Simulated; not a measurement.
Scattering rates of a carrier in a spherical band by Fermi's golden rule: one step, computed by a small program. Command: `OMP_NUM_THREADS=1 python calculate.py 3002569 3002570 out.jsonl scatter walk`. One thread of a shared host (Intel(R) Xeon(R) Processor @ 2.30GHz), about 0.01 s of CPU time with the checks.

For isotropic or elastic processes the rate listed is the momentum relaxation rate; for polar optical scattering the out-scattering rate W and the momentum rate W (1 - (k'/k) <cos>) differ. Transfer to upper valleys is left out, so total rates above their minima (about 0.3 eV in GaAs) are too low.

Question. All rates at E. Kane band: hbar^2 k^2/(2 m) = E (1 + alpha E), speed v = hbar k/(m (1 + 2 alpha E)), states per spin, volume and energy g(E) = m k (1 + 2 alpha E)/(2 pi^2 hbar^2); overlap factors are set to 1. Masses are multiplied by m_0 and all formulas are in SI units. Phonon occupation N_q = 1/(exp(hbar w/(k_B T)) - 1). Acoustic deformation potential (elastic, equipartition, absorption and emission together): 1/tau = 2 pi k_B T D_A^2 g(E)/(hbar rho v_l^2). Polar optical, unscreened: W = e^2 w (1/eps_inf - 1/eps_s) m (1 + 2 alpha E') ln|(k + k')/(k - k')| / (4 pi eps_0 hbar^2 k), times N_q for absorption (E' = E + hbar w) and N_q + 1 for emission (E' = E - hbar w > 0), with alpha = 0 for a parabolic band; mean cosine of the angle <cos> = (k^2 + k'^2)/(2 k k') - 1/ln|(k + k')/(k - k')|. Momentum rate of a polar process: W (1 - (k'/k) <cos>). Piezoelectric (elastic, unscreened, momentum relaxation): 1/tau = e^2 K^2 k_B T m (1 + 2 alpha E)/(2 pi eps_s eps_0 hbar^3 k), with alpha = 0 for a parabolic band. Singly charged impurities, momentum relaxation: 1/tau = N_I e^4 m (1 + 2 alpha E) Phi/(8 pi (eps_s eps_0)^2 hbar^3 k^3), with alpha = 0 for a parabolic band. Brooks-Herring: Phi = ln(1 + b) - b/(1 + b), b = 4 k^2 L_s^2. Debye screening by free carriers of density N_I: L_s = sqrt(eps_s eps_0 k_B T/(e^2 N_I)). Neutral impurities (Erginsoy): 1/tau = 20 N_n a_B hbar/m, a_B = 4 pi eps_s eps_0 hbar^2/(m e^2). Rates add: 1/tau_m is the sum, and the mean free path is v tau_m.

Inputs (values chosen for the exercise, modelled on CdS):
```
quantity                               value    unit
effective mass m                       0.202     m_0
non-parabolicity alpha                  0.32    1/eV
static permittivity eps_s                8.7       -
high-frequency permittivity eps_inf      5.3       -
density rho                             4820  kg/m^3
sound velocity v_l                      4510     m/s
acoustic deformation potential D_A       7.4      eV
optical phonon energy hbar w            37.1     meV
piezoelectric coupling K                0.15       -
ionised impurity density N_I         4.2e+16  1/cm^3
temperature T                            300       K
carrier energy E                          75     meV
neutral impurity density N_n         3.9e+16  1/cm^3
```

Crystal: polar. Band: Kane. Impurity formula: Brooks-Herring. Further scattering: neutral impurities.

Constants: k_B = 1.380649e-23 J/K; e = 1.602176634e-19 C; hbar = 1.054571817e-34 J s; m_0 = 9.1093837015e-31 kg; k_B = 8.617333262e-05 eV/K; hbar = 6.582119569e-16 eV s; eps_0 = 8.8541878128e-12 F/m.

Give: Momentum relaxation rates; momentum relaxation time tau_m; mean free path.

Answer.

Momentum relaxation rates:
```
process             rate (1/s)  share (%)
acoustic             1.983e+12      4.078
optical absorption   5.394e+12      11.09
optical emission     3.835e+13      78.87
piezoelectric        1.274e+12      2.619
ionised impurity     6.086e+11      1.251
neutral impurity     1.019e+12      2.095
```

momentum relaxation time tau_m = 20.56 fs

mean free path = 7.175 nm

The largest rate is optical emission (79 %), then optical absorption (11 %). Caution: Erginsoy's formula holds for k a_B below about 0.5 and for dopants that stay neutral, which means low temperature; elsewhere it is only a rough constant rate.
